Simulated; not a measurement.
# Charge stability of a double quantum dot, constant-interaction model with a charge sensor: several studies

Capacitance matrix C = [[C1, -Cm], [-Cm, C2]], C1 = G1 + X1 + Cm + L1, C2 = G2 + X2 + Cm + L2. Gate charges n1 = (G1 V1 + X1 V2)/q, n2 = (X2 V1 + G2 V2)/q. The state (N1, N2) has U = (1/2) d^T E d with d = (N1 - n1, N2 - n2) and E = q^2 C^(-1). Leads at 0 V; no tunnel coupling, spin or level spacing. The sensor reads s1 <N1> + s2 <N2>.

Inputs (values chosen for the exercise): gate 1 to dot 1 G1 = 22 aF; gate 2 to dot 2 G2 = 21 aF; gate 2 to dot 1 X1 = 3.4 aF; gate 1 to dot 2 X2 = 5 aF; between the dots Cm = 35 aF; dot 1 to leads and ground L1 = 66 aF; dot 2 to leads and ground L2 = 150 aF; sensor weight of dot 1 s1 = 0.82; sensor weight of dot 2 s2 = 0.24; temperature T = 0.25 K; voltage of gate 2 V2 = 4.91 mV.

Constants: q = 1.602176634e-19 C, kB = 1.380649e-23 J/K, Vt = kB T/q. Results are converted to the units shown.

Each table varies one quantity; the others keep the values above.

## Across the interdot transition

The gate charges are n1 = 0.5000 + x, n2 = 0.5000 - x, a line through the middle of the (1,0)-(0,1) boundary. The detuning is U(0,1) - U(1,0); thermal means over all states within two electrons.

Across the interdot transition:
```
x       detuning (meV)      <N1>      <N2>  sensor
-0.077         -0.1296  0.002541    0.9968  0.2413
-0.058         -0.0977   0.01092    0.9881  0.2461
-0.038         -0.0640   0.04947    0.9493  0.2684
-0.019         -0.0320    0.1856    0.8133  0.3474
0               0.0000    0.5000    0.5000  0.5300
0.019           0.0320    0.8144    0.1867  0.7126
0.038           0.0640    0.9505   0.05073  0.7916
0.058           0.0977    0.9891   0.01188  0.8139
0.077           0.1296    0.9975  0.003192  0.8187
```

What does the comparison show?

<N1> rises from 0.00254 to 0.997 while <N2> falls from 0.997 to 0.00319; their sum stays within 0.0013 of 1. The detuning moves by EC1 + EC2 - 2 ECm = 1.68 meV for each unit of x, and the step is a Fermi function of width kB T = 0.0215 meV, which makes it a thermometer once the lever arms are known.

## A scan of gate 1

Same model as above.

Thermal means over all states within two electrons of the gate charges.

A scan of gate 1:
```
V1 (mV)    <N1>    <N2>  sensor  N1 of the ground state  N2 of the ground state
2.53     0.0032  0.9998  0.2425                       0                       1
3.91     0.9982  0.9979  1.0580                       1                       1
5.3      1.0000  0.9999  1.0600                       1                       1
6.68     1.0000  1.0000  1.0600                       1                       1
8.07     1.0000  1.0000  1.0600                       1                       1
9.46     1.0014  1.0000  1.0611                       1                       1
10.8     1.9944  1.0000  1.8754                       2                       1
12.2     2.0000  1.0000  1.8800                       2                       1
13.6     2.0000  1.0000  1.8800                       2                       1
15       2.0000  1.0000  1.8800                       2                       1
16.4     2.0007  1.0001  1.8806                       2                       1
17.8     2.9934  1.0000  2.6946                       3                       1
19.2     3.0000  1.0000  2.7000                       3                       1
```

What does the table show?

The ground state changes 3 time(s) between the rows listed: (0,1) to (1,1); (1,1) to (2,1); (2,1) to (3,1). Adding to dot 1 moves the sensor by s1 = 0.82, adding to dot 2 by s2 = 0.24, and a shift from dot 2 to dot 1 by 0.580. Far from triple points dot 1 gains an electron about every q/(G1 + X2 Cm/C2) = 7.02 mV.

## From two dots to one

The states (0,0), (1,0), (0,1) meet where E n = (EC1/2, EC2/2), and (1,1), (1,0), (0,1) where E n = (EC1/2 + ECm, EC2/2 + ECm); the gate voltages follow from n.

From two dots to one:
```
Cm (aF)  EC1 (meV)  ECm (meV)   ECm/EC1  separation of the triple points in n1 + n2
1.6          1.723    0.01552  0.009009                                     0.02591
3.6          1.688    0.03383   0.02004                                     0.05646
8.5          1.610    0.07418   0.04607                                      0.1238
20           1.465     0.1495    0.1020                                      0.2495
46           1.253     0.2596    0.2072                                      0.4333
110          1.007     0.3873    0.3846                                      0.6465
250         0.8230     0.4830    0.5869                                      0.8060
590         0.7059     0.5437    0.7702                                      0.9075
1400        0.6467     0.5745    0.8883                                      0.9588
```

ECm/EC1 rises from 0.00901 to 0.888 (it equals Cm/C2), and the separation rises from 0.0259 to 0.959. Zero means a square lattice of independent dots; 1 means parallel lines one electron apart, as for a single large dot. EC1 falls from 1.72 to 0.647 meV.

Numbers from a small program (`OMP_NUM_THREADS=1 python calculate.py 2470128 2470129 out.jsonl`; about 0.01 s on one thread of a shared Intel Xeon 2.30GHz).
